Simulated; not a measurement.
## Interface traps by the conductance method, a continuum of levels: the peak against band bending

MOS capacitor on an n-type substrate; psi is the band bending, negative in depletion; only majority carriers are counted. The traps exchange electrons with the conduction band; their admittance lies in parallel with Cd, and that pair in series with Cox and Rs. w = 2 pi f.

Cox = 3.9 eps0/EOT, LD = sqrt(eps0 eps_r Vt/(q Nd)), u = psi/Vt, Cd = (eps0 eps_r/(sqrt(2) LD)) |exp(u) - 1|/sqrt(exp(u) - u - 1); ns = Nd exp(u); tau = 1/(sn vth ns), Cit = q Dit (Dit per eV). With x = w tau: Gp/w = Cit ln(1 + x^2)/(2 x), Cp = Cd + Cit arctan(x)/x. The peak lies at x = 1.9803 with Gp/w = 0.40237 Cit. Dit and sn are taken as constant. The last column is the peak Gm/w reading at that frequency, Z = Rs + 1/(i w Cox) + 1/(Gp + i w Cp); the bridge reads 1/Z = Gm + i w Cm.

Parameters, values chosen for the exercise; band and dielectric values close to those of silicon:
```
symbol,value,unit,meaning
T,300,K,temperature
eps_r,11.9,,relative permittivity
Nd,5.3e16,cm^-3,donor density
EOT,1.7,nm,equivalent oxide thickness
sn,4.6e-17,cm^2,capture cross-section for electrons
vth,2.2e7,cm/s,thermal velocity
Dit,2.7e10,cm^-2 eV^-1,interface trap density
Rs,0,ohm cm^2,series resistance times area
```

Constants: q = 1.602176634e-19 C, kB = 1.380649e-23 J/K, Vt = kB T/q, eps0 = 8.8541878128e-14 F/cm where lengths are in cm. Results are converted to the units shown.

Result of one run:

| ps (V) | tau (s) | peak frequency (Hz) | Cd (nF/cm^2) | Gm/w there (nF/cm^2) |
|---|---|---|---|---|
| -0.284 | 0.001100 | 286.4 | 131.6 | 1.532 |

What becomes of these results when the band bending psi ps is changed from -0.284 to -0.168 V, all else the same?

Result of the changed run:

| ps (V) | tau (s) | peak frequency (Hz) | Cd (nF/cm^2) | Gm/w there (nF/cm^2) |
|---|---|---|---|---|
| -0.168 | 1.238e-5 | 2.545e4 | 177.1 | 1.469 |

The whole series:

| ps (V) | tau (s) | peak frequency (Hz) | Cd (nF/cm^2) | Gm/w there (nF/cm^2) |
|---|---|---|---|---|
| -0.052 | 1.393e-7 | 2.262e6 | 336.7 | 1.278 |
| -0.09 | 6.060e-7 | 5.201e5 | 254.4 | 1.372 |
| -0.129 | 2.739e-6 | 1.151e5 | 206.7 | 1.431 |
| -0.168 | 1.238e-5 | 2.545e4 | 177.1 | 1.469 |
| -0.207 | 5.597e-5 | 5631 | 157.1 | 1.496 |
| -0.246 | 2.530e-4 | 1246 | 142.5 | 1.516 |
| -0.284 | 0.001100 | 286.4 | 131.6 | 1.532 |
| -0.323 | 0.004974 | 63.36 | 122.7 | 1.544 |
| -0.362 | 0.02248 | 14.02 | 115.4 | 1.555 |

The peak frequency falls from 2.26e6 to 14.0 Hz, a decade for every 59.5 mV of band bending, since ns falls as exp(psi/Vt). A bridge working from 100 Hz to 1 MHz sees the peak in 6 of these 9 rows, a window of 0.238 eV. The height of Gp/w stays at 1.74 nF/cm^2, while the reading Gm/w rises from 1.28 to 1.56 nF/cm^2.

Computed by a small program: `OMP_NUM_THREADS=1 python calculate.py 2030147 2030148 out.jsonl`, one thread of a shared Intel Xeon 2.30GHz, about 0.01 s for the whole run.
